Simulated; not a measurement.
Inside a calculation: Schottky barriers and band offsets from neutrality levels. Values are carried at full precision from step to step, so a last printed digit may differ when a step is redone from the rounded ones.

Pinning factor S = 1/(1 + 0.1 (eps - 1)^2); depth of the neutrality level below vacuum PhiN = chi + Eg - EN. Barrier for electrons phi_n = S (WM - PhiN) + (PhiN - chi), for holes phi_p = Eg - phi_n; effective work function PhiN + S (WM - PhiN).

Constants: e^2/(4 pi eps0) = 14.39964547 eV angstrom.

Inputs chosen for the exercise: Eg1 = 0.67 eV (gap of material 1, near Ge); chi1 = 4.05 eV (its electron affinity); eps1 = 15.41 (its optical dielectric constant); EN1 = 0.08 eV (its neutrality level above the valence top); WM = 5.13 eV (work function of a metal); Eg2 = 3.07 eV (gap of material 2, near TiO2); chi2 = 3.84 eV (its electron affinity); eps2 = 7.95 (its optical dielectric constant); EN2 = 2.25 eV (its neutrality level above the valence top); dl = 3.8 angstrom (width of the interface dipole layer); ei = 1.5 (its dielectric constant).

## Barrier of a metal contact

Compare with the Schottky-Mott value WM - chi (S = 1) and full pinning (S = 0).

S = 0.0459
PhiN = 4.640 eV
phi_n = 0.613 eV
phi_p = 0.057 eV
phi_n for S = 1 and S = 0 (eV): [1.080, 0.590]

The barrier lies 5 % of the way from the pinned to the Schottky-Mott value.

## Band offsets of two materials

Offset of the conduction edges, dEc = Ec(2) - Ec(1) = (chi1 - PhiN1) - (chi2 - PhiN2) + S (PhiN1 - PhiN2), PhiN = chi + Eg - EN, S = 1/(1 + 0.1 (eps - 1)^2) of the material with the wider gap; dEv = Ev(1) - Ev(2) = Eg2 - Eg1 - dEc.

Compare with the affinity rule (S = 1) and aligned neutrality levels (S = 0).

PhiN1, PhiN2 (eV): [4.640, 4.660]

S = 0.1715
dEc = 0.227 eV
dEv = 2.173 eV
dEc for S = 1 and S = 0 (eV): [0.210, 0.230]

As a gate insulator on material 1, material 2 should offer 1 eV at each edge; it fails at the conduction edge (smaller barrier 0.23 eV, for electrons).

## The density of gap states that S implies

S and PhiN are those of material 1, from the metal contact. In the picture of a dipole layer, S = 1/(1 + 4 pi (e^2/4 pi eps0) D dl/ei) with D states per area and energy. The charge in the gap states is D (WM - PhiN) S electrons missing per area, and the dipole step is (1 - S)(WM - PhiN). 1 angstrom^-2 = 1e16 cm^-2.

D = 4.530e+14 1/(cm^2 eV)
electrons missing from the gap states (negative: in excess) = 1.02e+13 cm^-2
dipole step = 0.467 eV

A surface holds about 1e15 atoms per cm^2, so 1.0 % of an electron per atom makes this step.

## Checks

- Offset for S = 1 against the difference of the affinities (eV): both 0.210.

Run: a small program, `OMP_NUM_THREADS=1 python calculate.py 1881295 1881296 out.jsonl`; Intel(R) Xeon(R) Processor @ 2.30GHz, one thread, shared host; about 0.01 s of CPU time with all checks.
